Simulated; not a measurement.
Comparisons within one model: WKB tunnelling through a gate dielectric with a two-band (Franz) dispersion. A value that a table varies takes the place of the one given here.

At depth x the conduction edge lies u(x) = phi - V x/t above the electron. Parabolic: kappa = sqrt(m u/c). Franz: kappa = sqrt(m u (1 - u/Eg)/c), which vanishes at both band edges. c = hbar^2/2m0. T = exp(-2 integral of kappa dx) over the region u > 0; no image force, no prefactor, zero transverse momentum. The region ends at x_e = min(t, phi t/V); x_e < t is the Fowler-Nordheim regime.

Constants: hbar^2/2m0 = 3.80998211 eV angstrom^2.

Parameters, chosen for this exercise (of the size used for SiO2 on silicon; shifted at random, so the results belong to these values and not to a real crystal):

| symbol | value | unit | meaning |
|---|---|---|---|
| Eg | 9.15 | eV | gap of the dielectric |
| phi | 3.11 | eV | barrier above the electron energy at the emitter |
| m | 0.46 | m0 | mass at the conduction edge |
| V | 1.6 | V | voltage across the layer |
| t | 12 | angstrom | thickness |
| EOT | 10 | angstrom | equivalent oxide thickness |

## Thickness

The same voltage across layers of other thickness. The last column is the thickness that changes T by a factor of ten, ln(10)/(2 I/t).

Transmission:

| t (angstrom) | field (MV/cm) | T parabolic | T Franz | angstrom per decade, Franz |
|---|---|---|---|---|
| 8 | 20.00 | 0.000223 | 0.000718 | 2.545 |
| 10 | 16.00 | 2.73e-05 | 0.000117 | 2.545 |
| 12 | 13.33 | 3.34e-06 | 1.92e-05 | 2.545 |
| 15 | 10.67 | 1.43e-07 | 1.27e-06 | 2.545 |
| 20 | 8.00 | 7.46e-10 | 1.38e-08 | 2.545 |
| 25 | 6.40 | 3.90e-12 | 1.50e-10 | 2.545 |
| 30 | 5.33 | 2.04e-14 | 1.62e-12 | 2.545 |
| 40 | 4.00 | 5.57e-19 | 1.91e-16 | 2.545 |

At fixed voltage the exponent is proportional to t: T falls tenfold for each 2.54 angstrom. The ratio of Franz to parabolic grows with t, from 3.21 at 8 to 343 at 40 angstrom. Fields above about 12 MV/cm (3 of the rows) are past breakdown; those rows are an exercise.

## Voltage

The same layer at other voltages.

Exponents 2 I and transmission:

| V (V) | shape | x_e (angstrom) | 2 I parabolic | 2 I Franz | T Franz |
|---|---|---|---|---|---|
| 0.25 | trapezoid | 12.00 | 14.407 | 11.825 | 7.32e-06 |
| 0.50 | trapezoid | 12.00 | 14.099 | 11.685 | 8.42e-06 |
| 1.00 | trapezoid | 12.00 | 13.452 | 11.356 | 1.17e-05 |
| 1.50 | trapezoid | 12.00 | 12.756 | 10.950 | 1.76e-05 |
| 2.00 | trapezoid | 12.00 | 11.995 | 10.452 | 2.89e-05 |
| 3.00 | trapezoid | 12.00 | 10.096 | 8.987 | 0.000125 |
| 4.00 | triangle | 9.33 | 7.623 | 6.791 | 0.00112 |
| 5.00 | triangle | 7.46 | 6.098 | 5.433 | 0.00437 |
| 6.00 | triangle | 6.22 | 5.082 | 4.527 | 0.0108 |

While the barrier is a trapezoid T rises by a factor 17.1 from 0.25 to 3 V. Beyond V = phi = 3.11 V the path shortens and the exponent falls as 1/V: from 4 to 6 V it goes from 6.79 to 4.53, the ratio 0.667 = 4/6. The last row means 50.0 MV/cm; rows above about 12 MV/cm are past breakdown.

## Which dielectric leaks least at equal capacitance

Dielectrics, values chosen for the exercise:

| layer | Eg (eV) | phi (eV) | m (m0) | eps |
|---|---|---|---|---|
| A (HfO2-like) | 5.9 | 1.56 | 0.21 | 21 |
| B (La2O3-like) | 5.9 | 2.15 | 0.25 | 26.8 |
| C (AlN-like) | 6.2 | 1.79 | 0.29 | 8.2 |
| D (hBN-like) | 5.9 | 2.03 | 0.56 | 3.5 |
| E (SiO2-like) | 9.1 | 3.07 | 0.52 | 3.9 |

Each layer has t = EOT eps/3.9. The figure of merit is eps sqrt(m phi), which sets the exponent at low voltage.

At equal EOT:

| layer | t (angstrom) | eps sqrt(m phi) | 2 I Franz | T |
|---|---|---|---|---|
| A (HfO2-like) | 53.85 | 12.02 | 18.81 | 6.76e-09 |
| B (La2O3-like) | 68.72 | 19.65 | 34.99 | 6.38e-16 |
| C (AlN-like) | 21.03 | 5.91 | 10.12 | 4.03e-05 |
| D (hBN-like) | 8.97 | 3.73 | 6.59 | 0.00138 |
| E (SiO2-like) | 10.00 | 4.93 | 9.55 | 7.09e-05 |

B (La2O3-like) leaks least and D (hBN-like) most, 12.3 decades apart. The figure of merit gives the same order. V exceeds phi in 1 of the layers, whose barriers are then triangular, so the low-voltage merit does not apply to them. In an SiO2 layer of this EOT the field would be 16 MV/cm, above the breakdown field of thick films.

## What each parameter does

Exponents 2 I in closed form. Each row changes one parameter from the base and keeps the others.

Results:

| case | 2 I parabolic | 2 I Franz | log10 T Franz |
|---|---|---|---|
| base | 12.610 | 10.859 | -4.716 |
| Eg = 8.235 eV | 12.610 | 10.646 | -4.623 |
| phi = 2.799 eV | 11.709 | 10.307 | -4.476 |
| m = 0.414 m0 | 11.963 | 10.302 | -4.474 |
| t = 13.2 angstrom | 13.871 | 11.945 | -5.188 |
| V = 1.44 V | 12.843 | 11.004 | -4.779 |

The largest shifts from the base row, up to three for each result and ties (the steps differ in size, so this ranks the rows, not the parameters). 2 I parabolic: t +1.261, phi -0.900, m -0.647; unchanged at the printed digits by Eg. 2 I Franz: t +1.086, m -0.557, phi -0.552. log10 T Franz: t -0.472, m +0.242, phi +0.240. The exponent is linear in t and goes as sqrt(m); Eg enters the two-band form alone.

A small program; command `OMP_NUM_THREADS=1 python calculate.py 1450816 1450817 out.jsonl`; about 0.01 s on one thread of a shared Intel(R) Xeon(R) Processor @ 2.30GHz.
